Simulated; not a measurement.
# Repeaters on a long line

k repeaters of size h (resistance R0/h, input and output capacitance h C0 each) cut the line into k parts: t = k [0.69 (R0/h)(c Lr/k + 2 h C0) + 0.38 r c (Lr/k)^2 + 0.69 r (Lr/k) h C0]. The best size is h = sqrt(R0 c/(r C0)) for any k. Switched capacitance c Lr + 2 k h C0.

Parameters, values chosen for the exercise:
```
symbol  value  unit                               meaning
R0       6100   ohm         resistance of a unit repeater
C0       0.28    fF  input capacitance of a unit repeater
Lr        970    um               length of the long line
```

r = 5.33303 ohm/um
c = 0.0229404 fF/um

The same in every row: best h = 9.681.

Result of one run:

| t at best h (ps) | t at h/2 (ps) | capacitance at best h (fF) | capacitance at h/2 (fF) |
|---|---|---|---|
| 65.45 | 70.29 | 27.67 | 24.96 |

Which number of repeaters k gave this result: 1, 2, 3, 6 or 9?

k = 1.

The whole series:

| k | t at best h (ps) | t at h/2 (ps) | capacitance at best h (fF) | capacitance at h/2 (fF) |
|---|---|---|---|---|
| 1 | 65.45 | 70.29 | 27.67 | 24.96 |
| 2 | 45.94 | 50.77 | 33.09 | 27.67 |
| 3 | 41.00 | 45.84 | 38.52 | 30.38 |
| 4 | 39.71 | 44.55 | 43.94 | 33.09 |
| 6 | 40.78 | 45.62 | 54.78 | 38.52 |
| 9 | 45.42 | 50.26 | 71.04 | 46.65 |
| 13 | 53.36 | 58.19 | 92.73 | 57.49 |

The delay goes from 65.4 through a minimum of 39.7 (at k = 4 among the rows listed) to 53.4 ps; the continuous optimum is k = Lr sqrt(0.38 r c/(1.38 R0 C0)) = 4.31. At the best row, halving their size costs 12.2 % in delay and saves 24.7 % of the switched capacitance.

Computed by a small program: `OMP_NUM_THREADS=1 python calculate.py 2100174 2100175 out.jsonl`, one thread of a shared Intel Xeon 2.30GHz, about 0.01 s for the whole run.
